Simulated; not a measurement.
Changing the boule length: sublimation growth of silicon carbide: vapour species, transport through an inert gas, growth rate and heat balance. Computed by a small Python program. Command: `OMP_NUM_THREADS=1 python calculate.py 3120607 3120608 out.jsonl pvt sweep`. One thread of a shared host (Intel(R) Xeon(R) Processor @ 2.30GHz), about 0.01 s of CPU time with the checks.

One-dimensional transport from source to seed; both surfaces are in equilibrium with SiC and carbon. Silicon is in excess in the vapour, so the carbon flux sets the growth. Molar volume of SiC 12.47 cm^3/mol; masses 28.09, 68.18 and 52.11 g/mol for Si, Si2C and SiC2.

Inputs (values chosen for the exercise, of the order of those over SiC in contact with graphite):
```
quantity                             value      unit
A(Si)                                12.82         -
B(Si)                                27480         K
A(Si2C)                              14.93         -
B(Si2C)                              34210         K
A(SiC2)                              15.16         -
B(SiC2)                              34030         K
seed temperature T                    2580         K
source less seed temperature            87         K
gap L                                    1        cm
inert gas pressure p                  5400        Pa
diffusivity at 273 K and 1e5 Pa      0.083    cm^2/s
temperature exponent of D             1.63         -
sticking coefficient alpha               1         -
thermal conductivity of the crystal   0.18  W/(cm K)
heat released per mole of SiC          595    kJ/mol
```

Constants: k_B = 1.380649e-23 J/K; u = 1.6605390666e-27 kg; N_A = 6.02214076e+23 1/mol.

Method:
- log10(p_i/Pa) = A_i - B_i/T.
- D = D0 (T_m/273)^n (1e5/p) at the mean temperature T_m. Flux of species i: J_i = (p_source - p_seed)/(R_d + R_i), R_d = k_B T_m L/D, R_i = 2 sqrt(2 pi m_i k_B T_m)/alpha for the two surfaces. Growth rate = (J_Si2C + 2 J_SiC2) V_m/N_A.
- Excess silicon = (J_Si + 2 J_Si2C + J_SiC2)/(J_Si2C + 2 J_SiC2) - 1.
- The heat of growth q = rate x heat/V_m must flow back through the boule and raises its face by q h/k. With the back of the boule held at T, the face sits at T + x where x = q(T + x, dT - x) h/k; other heat flows are left out.

One run for each value:
```
boule length (cm)  rate with self-heating (mm/h)  rise of the face x (K)  loss of rate (%)
0.10                                     0.49712                   0.366             0.250
0.19                                     0.49600                   0.694             0.476
0.35                                     0.49400                   1.273             0.876
0.65                                     0.49027                   2.347             1.624
1.20                                     0.48347                   4.272             2.990
2.30                                     0.47001                   7.960             5.690
4.30                                     0.44620                  14.128            10.467
8.00                                     0.40510                  23.863            18.715
```

What does the table show?

Over the rows, rate with self-heating (mm/h) falls from 0.497 to 0.405 (exponent d ln y / d ln x -0.0035 between the first rows and -0.16 between the last); rise of the face x (K) rises from 0.366 to 23.9 (exponent d ln y / d ln x 1.00 between the first rows and 0.84 between the last); loss of rate (%) rises from 0.250 to 18.7 (exponent d ln y / d ln x 1.00 between the first rows and 0.94 between the last).
